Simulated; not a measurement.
# Interface traps by the conductance method, one level: two studies

MOS capacitor on an n-type substrate; psi is the band bending, negative in depletion; only majority carriers are counted. The traps exchange electrons with the conduction band; their admittance lies in parallel with Cd, and that pair in series with Cox and Rs. w = 2 pi f.

Inputs (values chosen for the exercise); band and dielectric values close to those of In0.53Ga0.47As:
- T = 200 K (temperature)
- eps_r = 13.9 (relative permittivity)
- Nd = 1.2e16 cm^-3 (donor density)
- EOT = 2.4 nm (equivalent oxide thickness)
- ps = -0.147 V (band bending psi)
- sn = 3.6e-15 cm^2 (capture cross-section for electrons)
- vth = 4.6e7 cm/s (thermal velocity)
- Nt = 2.1e11 cm^-2 (density of the level)
- Rs = 0.06 ohm cm^2 (series resistance times area)
- ft = 0.62 (occupation of the level at this bias)

Constants: q = 1.602176634e-19 C, kB = 1.380649e-23 J/K, Vt = kB T/q, eps0 = 8.8541878128e-14 F/cm where lengths are in cm. Results are converted to the units shown.

Each table varies one quantity; the others keep the values above.

## Admittance against frequency

Cox = 3.9 eps0/EOT, LD = sqrt(eps0 eps_r Vt/(q Nd)), u = psi/Vt, Cd = (eps0 eps_r/(sqrt(2) LD)) |exp(u) - 1|/sqrt(exp(u) - u - 1); ns = Nd exp(u); tau = ft/(sn vth ns), Cit = q Nt ft (1 - ft)/Vt. With x = w tau: Gp/w = Cit x/(1 + x^2), Cp = Cd + Cit/(1 + x^2). Z = Rs + 1/(i w Cox) + 1/(Gp + i w Cp); the bridge reads 1/Z = Gm + i w Cm. Ignoring Rs: Gp/w = w Cox^2 Gm/[Gm^2 + w^2 (Cox - Cm)^2].

Admittance against frequency:

| f (Hz) | x | Gp/w (nF/cm^2) | Cp (nF/cm^2) | Cm (nF/cm^2) | Gm/w (nF/cm^2) | extracted Gp/w (nF/cm^2) |
|---|---|---|---|---|---|---|
| 2300 | 0.022819 | 10.490 | 555.17 | 400.62 | 5.6008 | 10.757 |
| 5100 | 0.050598 | 23.213 | 554.23 | 400.23 | 12.404 | 23.802 |
| 11000 | 0.10913 | 49.604 | 549.99 | 398.45 | 26.602 | 50.848 |
| 25000 | 0.24803 | 107.47 | 528.75 | 389.36 | 58.696 | 109.99 |
| 57000 | 0.56551 | 197.08 | 443.96 | 349.46 | 116.20 | 200.43 |
| 1.3e5 | 1.2898 | 222.72 | 268.15 | 242.58 | 157.32 | 223.73 |
| 2.8e5 | 2.7780 | 146.57 | 148.23 | 141.78 | 120.12 | 146.56 |
| 6.3e5 | 6.2504 | 71.749 | 106.94 | 99.414 | 63.514 | 73.128 |
| 1.4e6 | 13.890 | 32.943 | 97.836 | 89.273 | 32.715 | 37.165 |
| 3.1e6 | 30.756 | 14.939 | 95.950 | 86.448 | 21.893 | 24.775 |
| 6.9e6 | 68.457 | 6.7173 | 95.563 | 82.589 | 24.783 | 27.884 |

Gp/w goes from 10.5 through a maximum of 223 (at f = 1.3e5 Hz among the rows listed) to 6.72 nF/cm^2; the exact peak is 230 nF/cm^2 at 1.01e5 Hz. Cp falls from 555 towards Cd = 95.5 nF/cm^2 as the traps cease to follow. Among the rows the measured Gm/w is largest at 1.3e5 Hz. In the last row the extracted value is 4.15 times the true one: the loss in Rs grows with frequency and passes for traps.

## Sensitivity to the trap density

Same model as above.

At the peak frequency, f = 1.0079e5 Hz.

Results:

| Nt (cm^-2) | Cit/Cox | Gp/w (nF/cm^2) | Cm (nF/cm^2) | Gm/w (nF/cm^2) |
|---|---|---|---|---|
| 7.6e9 | 0.011569 | 8.3227 | 96.789 | 7.5943 |
| 5e10 | 0.076112 | 54.755 | 137.09 | 45.477 |
| 1.3e11 | 0.19789 | 142.36 | 211.25 | 105.38 |
| 3.2e11 | 0.48711 | 350.43 | 371.44 | 201.22 |
| 8.2e11 | 1.2482 | 897.98 | 675.06 | 291.17 |
| 2.1e12 | 3.1967 | 2299.7 | 1021.6 | 276.11 |
| 5.4e12 | 8.2201 | 5913.5 | 1252.5 | 194.72 |

Estimate the missing row, Nt = 1.9e10 cm^-2.

Computed row:

| Nt (cm^-2) | Cit/Cox | Gp/w (nF/cm^2) | Cm (nF/cm^2) | Gm/w (nF/cm^2) |
|---|---|---|---|---|
| 1.9e10 | 0.028922 | 20.807 | 107.67 | 18.237 |

With this row back in the table: Gp/w is proportional to Nt, while the reading Gm/w goes from 7.59 through a maximum of 291 (at Nt = 8.2e11 among the rows listed) to 195 nF/cm^2, as Nt^(0.96) between the first two rows and Nt^(-0.37) between the last two. Once Cit exceeds Cox the oxide limits the signal, and the extraction rests on the small difference Cox - Cm.

Range of the model: In a narrow-gap semiconductor minority carriers respond as well once the bending nears the inversion point; they are left out.

Numbers from a small program (`OMP_NUM_THREADS=1 python calculate.py 2030072 2030073 out.jsonl`; about 0.01 s on one thread of a shared Intel Xeon 2.30GHz).
